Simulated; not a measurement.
Worked calculation: gas equilibrium in the Si-H-Cl system over solid silicon: deposition, etching and selectivity. Computed by a small Python program that keeps every step. Command: `OMP_NUM_THREADS=1 python calculate.py 3025071 3025072 out.jsonl sicl walk`. One thread of a shared host (Intel(R) Xeon(R) Processor @ 2.30GHz), about 0.1 s of CPU time with the checks. Intermediate numbers are printed to about 5 digits and carried at full precision; extremes and crossings named in words are read from the listed rows.

Ideal gas over pure silicon; species H2, HCl, SiCl4, SiHCl3, SiH2Cl2, SiCl2; Cl2 and SiH4 are negligible. Pressures in bar.

Inputs (values chosen for the exercise, modelled on the Si-H-Cl system):

| quantity | value | unit |
|---|---|---|
| temperature T | 1230 | K |
| pressure p | 0.1 | bar |
| source per H2 in the feed y_s | 0.0018 | - |
| HCl per H2 in the feed y_h | 0 | - |
| start: log10 p(HCl)/bar | -2 | - |
| largest number of steps | 60 | - |

Silicon source: SiHCl3.

dH of formation from Si, H2, Cl2 (kJ/mol): HCl -94.95, SiCl4 -658.1, SiHCl3 -495.6, SiH2Cl2 -326.2, SiCl2 -170.5

dS of formation (J/(mol K)): HCl 6.05, SiCl4 -127, SiHCl3 -102, SiH2Cl2 -90.9, SiCl2 35.2

Constants: R = 8.314462618 J/(mol K).

## Equilibrium constants

K_i = exp[-(dH_i - T dS_i)/(R T)]. Eliminating Cl2 with HCl, a species SiH_a Cl_c has p = K_i K_HCl^(-c) p(HCl)^c p(H2)^((a - c)/2) =: Q_i p(HCl)^c p(H2)^((a - c)/2).

log10 K_i: HCl 4.348, SiCl4 21.313, SiHCl3 15.718, SiH2Cl2 9.104, SiCl2 9.079

log10 Q_i: SiCl4 3.9207, SiHCl3 2.6739, SiH2Cl2 0.4081, SiCl2 0.3827

## Ratios in the feed

Per H2: Cl = 3 y_s + y_h, H = 2 + 1 y_s + y_h, Si = y_s. Cl/H is conserved; Si/Cl is not.

Cl/H = 0.0026976

Si/Cl in the feed = 0.33333

## Solving for the gas

Two unknowns: for a trial p(HCl), p(H2) follows from the sum of pressures = p; the residual is r = log10[(sum c p)/(2 p(H2) + sum a p)] - log10(Cl/H), the sums running over all species with c chlorine and a hydrogen atoms, HCl included. Newton steps in log10 p(HCl) with a backward difference of 1e-6; where no p(H2) fits (a dash) the trial is lowered by 0.5 and later steps stay below it, by halving; the larger root for p(H2) is taken; stop at |r| < 1e-10.

Iteration:

| step | log10 p(HCl) | p(H2) (bar) | residual r |
|---|---|---|---|
| 1 | -2.0000 | - | - |
| 2 | -2.5000 | 0.096317 | 9.3371e-01 |
| 3 | -3.0803 | 0.099147 | 2.1351e-01 |
| 4 | -3.2795 | 0.099466 | 3.5911e-03 |
| 5 | -3.2830 | 0.099471 | 6.7017e-07 |
| 6 | -3.2830 | 0.099471 | 0 |

partial pressures (bar): H2 0.099471, HCl 5.2123e-04, SiCl4 6.2142e-08, SiHCl3 6.7190e-07, SiH2Cl2 6.9528e-07, SiCl2 6.5934e-06

converged (1 yes, 0 no) = 1

The main silicon carrier is SiCl2, with 82 % of the gaseous silicon.

## Deposition or etching

(Si/Cl) in equilibrium = sum of silicon species/(sum c p). Yield = 1 - (Si/Cl)eq/(Si/Cl)feed: positive for deposition, negative for etching. The feed is at the boundary when y_s/(Cl per H2) equals the equilibrium ratio.

Si/Cl in equilibrium = 0.014910

equilibrium yield = 0.95527

share of chlorine as HCl = 0.96870

Up to 96 % of the silicon fed can deposit.

## Temperature

The formulas are those given above.

Shares of the gaseous silicon, Si/Cl and yield (1 - (Si/Cl)eq/(Si/Cl)feed):

| T (K) | SiCl4 | SiHCl3 | SiH2Cl2 | SiCl2 | Si/Cl | yield |
|---|---|---|---|---|---|---|
| 900 | 0.24682 | 0.62909 | 0.11982 | 0.00427 | 0.20330 | 0.39010 |
| 1000 | 0.18923 | 0.60619 | 0.15914 | 0.04545 | 0.09516 | 0.71452 |
| 1100 | 0.08122 | 0.42173 | 0.19352 | 0.30353 | 0.02936 | 0.91192 |
| 1200 | 0.01435 | 0.13193 | 0.11412 | 0.73960 | 0.01571 | 0.95286 |
| 1300 | 0.00183 | 0.02816 | 0.04306 | 0.92695 | 0.01469 | 0.95594 |
| 1400 | 0.00027 | 0.00647 | 0.01622 | 0.97704 | 0.01578 | 0.95266 |
| 1500 | 0.00005 | 0.00175 | 0.00675 | 0.99145 | 0.01727 | 0.94818 |
| 1600 | 0.00001 | 0.00055 | 0.00311 | 0.99633 | 0.01882 | 0.94354 |

Si/Cl in equilibrium is least among these rows at 1300 K (0.0147), where the yield peaks at 0.956. On the cool side the chlorosilanes are stable and hold silicon; on the hot side SiCl2, favoured by entropy, takes it back (0.4 % of the gaseous silicon at 900 K, 99.6 % at 1600 K).

## Source concentration

No added HCl in this table; deposit per H2 = y_s x yield.

At T and p:

| y_s | Cl/H | Si/Cl | yield | deposit per H2 |
|---|---|---|---|---|
| 0.001 | 0.00150 | 0.00817 | 0.97548 | 0.000975 |
| 0.003 | 0.00449 | 0.02522 | 0.92433 | 0.002773 |
| 0.01 | 0.01493 | 0.08155 | 0.75534 | 0.007553 |
| 0.03 | 0.04433 | 0.16536 | 0.50393 | 0.015118 |
| 0.06 | 0.08738 | 0.20776 | 0.37672 | 0.022603 |
| 0.1 | 0.14286 | 0.22929 | 0.31212 | 0.031212 |
| 0.2 | 0.27273 | 0.24749 | 0.25752 | 0.051505 |
| 0.35 | 0.44681 | 0.25560 | 0.23319 | 0.081617 |

The yield falls from 0.975 to 0.233 as the chlorine content rises, because the chlorides go as higher powers of p(HCl). The deposit per H2 still rises in the last row.

Checks made by the program: sum of pressures and Cl/H (relative difference below 1e-10).
